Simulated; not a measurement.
Liquidus of a compound AB in a simple-solution melt, liquid-phase epitaxy and vapour pressures: one step, computed by a small program.

x is the atom fraction of B in the melt. The melt is a simple solution: R T ln gamma_B = W (1 - x)^2, R T ln gamma_A = W x^2, W = a + b T. The solid AB is stoichiometric.

Task: Layer thickness. Semi-infinite melt (Hsieh): step d = 2 dT sqrt(D t/pi)/(C_S m); ramp d = (4/3) c sqrt(D/pi) t^(3/2)/(C_S m); supercooling is their sum. A melt of depth w can give at most w (undercooling)/(C_S m).

Inputs (values chosen for the exercise, modelled on GaAs for the melt):

| quantity | value | unit |
|---|---|---|
| saturation temperature T | 928 | K |
| step dT | 7.2 | K |
| cooling rate c | 0.86 | K/min |
| growth time t | 3.3 | min |
| diffusivity in the melt D | 9.7e-05 | cm^2/s |
| melt depth w | 9.8 | mm |

Growth programme: supercooling (step, then ramp).

C_S = 2.214232e+22 1/cm^3

slope m = 3.990071e-19 K cm^3

Give: thickness d; largest thickness from this melt; sqrt(D t)/w.

Result:

thickness d = 1.609 micrometre

largest thickness from this melt = 11.13 micrometre

sqrt(D t)/w = 0.1414

The layer uses 14 % of what the melt could give.

The run behind this took 0.03 s (wall time) on one thread of Intel Xeon at 2.3 GHz. The host was shared with other jobs, which can slow a run.
